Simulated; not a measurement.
Diffusion-limited precipitation (Ham) of oxygen in silicon, with curvature and internal gettering. From one set of inputs to another, one input at a time. Computed by a small Python program. Command: `OMP_NUM_THREADS=1 python calculate.py 3026217 3026218 out.jsonl oxyprecip ladder`. One thread of a shared host (Intel(R) Xeon(R) Processor @ 2.30GHz), about 0.02 s of CPU time with the checks.

N equal spheres grow from a supersaturated solution; each draws the steady flux of an isolated sphere, and the matrix concentration C falls as they grow.

The inputs printed are set A. Inputs not listed in the table keep their values of set A, so the rows need not describe a real material.

Inputs (values chosen for the exercise, modelled on interstitial oxygen and iron in Czochralski silicon): oxygen concentration C0 = 6.9e+17 1/cm^3; solubility prefactor = 8.5e+22 1/cm^3; solubility energy = 1.53 eV; diffusion prefactor = 0.11 cm^2/s; diffusion energy = 2.54 eV; oxygen density in the precipitate C_p = 4.6e+22 1/cm^3; interface energy gamma = 0.49 J/m^2; precipitate density N = 3.6e+08 1/cm^3; starting radius r0 = 5.5 nm; temperature T = 1125 C; time t = 17 h.

Constants: k_B = 8.617333262e-05 eV/K; k_B = 1.380649e-23 J/K.

Method:
- C* and D are prefactor x exp(-energy/(k_B T)); S = C0/C*; capillary length l = 2 gamma/(C_p k_B T); critical radius r_c = l/ln S (strain ignored).
- Temperatures in kelvin are T(C) + 273.15.
- dr/dt = D (C - C* exp(l/r))/(C_p r), C = C0 - (4 pi/3) N C_p (r^3 - r0^3), integrated adaptively (tolerance 1e-10); oxygen precipitated = C0 - C, its share of the excess = (C0 - C)/(C0 - C*).

Each row keeps all changes above it:
```
input moved                            from         to  radius r (nm)  oxygen precipitated (1/cm^3)  critical radius r_c (nm)
set A                                     -          -          90.94                    5.2161e+16                    1.1292
solubility prefactor (1/cm^3)       8.5e+22    9.5e+22          87.60                    4.6614e+16                    1.2742
interface energy gamma (J/m^2)         0.49       0.27          87.94                    4.7158e+16                    0.7021
precipitate density N (1/cm^3)    360000000  110000000          89.47                    1.5176e+16                    0.7021
oxygen concentration C0 (1/cm^3)    6.9e+17    1.1e+18         127.19                    4.3603e+16                    0.4564
starting radius r0 (nm)                 5.5          2         127.08                    4.3499e+16                    0.4564
time t (h)                               17        4.4          65.19                    5.8717e+15                    0.4564
```

Radius r goes from 90.9 to 65.2, a factor 0.717 in all. The largest single move comes from time t (a factor 0.513), and oxygen concentration C0 works against it (a factor 1.42). Oxygen precipitated goes from 5.22e16 to 5.87e15, a factor 0.113 in all. The largest single move comes from time t (a factor 0.135), and oxygen concentration C0 works against it (a factor 2.87). Critical radius r_c goes from 1.13 to 0.456, a factor 0.404 in all. The largest single move comes from interface energy gamma (a factor 0.551), and solubility prefactor works against it (a factor 1.13). The single moves hold for this order of the switches; the total does not depend on the order.

Extremes, crossings and ranges named in words are read from the listed rows.
